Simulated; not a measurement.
Worked calculation: transient enhanced diffusion after implantation: plus-n interstitials, dissolving clusters and loss to the surface. Computed by a small Python program that keeps every step. Command: `OMP_NUM_THREADS=1 python calculate.py 3013780 3013781 out.jsonl ted walk`. One thread of a shared host (Intel(R) Xeon(R) Processor @ 2.30GHz), about 0.01 s of CPU time with the checks. Intermediate numbers are printed to about 6 digits and carried at full precision; extremes and crossings named in words are read from the listed rows.

The implant leaves n Q interstitials in clusters at depth R_p. While clusters last they hold the free interstitials at a supersaturation S = C_I/C_I*; interstitials drain to the surface, and the part f_I of the dopant diffusion that uses interstitials speeds up in proportion to S.

Inputs (values chosen for the exercise, modelled on boron in silicon):

| quantity | value | unit |
|---|---|---|
| dopant prefactor D0 | 1.17 | cm^2/s |
| dopant activation energy E | 3.52 | eV |
| interstitial share f_I of the diffusion | 0.95 | - |
| prefactor of D_I C_I* | 1.8e+26 | 1/(cm s) |
| activation energy of D_I C_I* | 4.91 | eV |
| prefactor S0 of the supersaturation | 0.00015 | - |
| energy E_S of the supersaturation | 1.68 | eV |
| implant dose Q | 2.4e+14 | 1/cm^2 |
| interstitials kept per ion n | 1.2 | - |
| depth of the damage R_p | 99 | nm |
| surface recombination length L_s | 2 | nm |
| starting width of the dopant profile sigma_0 | 3.1 | nm |
| anneal (peak) temperature T | 750 | C |
| ramp rate | 25 | C/s |

Anneal: spike.

Constants: k_B = 8.617333262e-05 eV/K.

## Rates at the anneal temperature

D* = D0 exp(-E/(k_B T)); D_I C_I* = P0 exp(-E_I/(k_B T)); S = 1 + S0 exp(E_S/(k_B T)); flux to the surface J = D_I C_I* (S - 1)/(R_p + L_s); D/D* = f_I S + (1 - f_I)/S, taking vacancies as depleted to 1/S. 1 nm = 1e-7 cm. Temperatures in kelvin are T(C) + 273.15.

equilibrium diffusivity D* = 5.36483e-18 cm^2/s

D_I C_I* = 117.450 1/(cm s)

supersaturation S = 28272.3

flux J = 3.28760e+11 1/(cm^2 s)

enhancement D/D* = 26858.7

## Duration and total effect at this temperature

The clusters last tau = n Q/J. If they dissolve fully at this T, the extra budget is (D/D* - 1) D* tau.

duration tau = 876.019 s

extra budget if complete = 1.26223e-10 cm^2

For f_I S well above 1 this is f_I n Q (R_p + L_s) D*/(D_I C_I*) = 1.26e-10 cm^2, which does not depend on S.

## The anneal

Spike: T rises from 600 C to the peak at the ramp rate and falls back at a third of that rate, without hold. Trapezoid rule with 4000 equal temperature steps each way. Integrate dN/dt = -J while N > 0 from N = n Q, and d(Dt)/dt = D* (D/D*) while N > 0, D* afterwards; sigma^2 = sigma_0^2 + 2 (Dt).

budget (Dt) with the transient = 1.01395e-12 cm^2

budget without it = 2.09553e-17 cm^2

share of interstitials left = 0.995163

final width sigma = 14.5740 nm

width without the transient = 3.10068 nm

100 % of the interstitials remain and will act in later steps. The budget is 48400 times the equilibrium one. Caution: at doses this high heavy ions amorphise the silicon, boron forms immobile clusters with interstitials, and loops may form; each changes the number of interstitials released. Caution: a constant S is a simplification: real clusters ripen, so S falls during the anneal; extrinsic diffusion, dopant clustering and the effect of the surface on the dopant profile are ignored.

## Complete anneals at different temperatures

Each row is isothermal and lasts just tau = n Q/J; total budget D* (D/D*) tau, equilibrium part D* tau; sigma^2 = sigma_0^2 + 2 (Dt).

Removing all clusters:

| T (C) | S | tau (s) | total budget (cm^2) | equilibrium part (cm^2) | sigma (nm) |
|---|---|---|---|---|---|
| 700 | 7.52543e+04 | 5.75401e+03 | 2.83746e-10 | 3.96895e-15 | 238.241 |
| 750 | 2.82723e+04 | 8.76019e+02 | 1.26228e-10 | 4.69969e-15 | 158.919 |
| 800 | 1.16366e+04 | 1.58939e+02 | 6.05581e-11 | 5.47803e-15 | 110.096 |
| 850 | 5.18371e+03 | 3.35697e+01 | 3.10182e-11 | 6.29873e-15 | 78.824 |
| 900 | 2.47423e+03 | 8.09517e+00 | 1.68220e-11 | 7.15672e-15 | 58.086 |
| 950 | 1.25484e+03 | 2.19284e+00 | 9.59294e-12 | 8.04713e-15 | 43.911 |
| 1000 | 6.71486e+02 | 6.58173e-01 | 5.71911e-12 | 8.96536e-15 | 33.962 |
| 1050 | 3.76910e+02 | 2.16359e-01 | 3.54739e-12 | 9.90713e-15 | 26.816 |
| 1100 | 2.20826e+02 | 7.71254e-02 | 2.28005e-12 | 1.08685e-14 | 21.578 |

tau falls by a factor 75000 from the first row to the last, with an activation energy near E_I - E_S = 3.23 eV. The total budget goes from 2.84e-10 to 2.28e-12 cm^2: a hotter anneal gives less diffusion, as D*/(D_I C_I*) falls with an energy E_I - E = 1.39 eV. This is why damage is removed hot and fast.

Checks made by the program: equilibrium budget against adaptive quadrature (relative difference 2e-07).
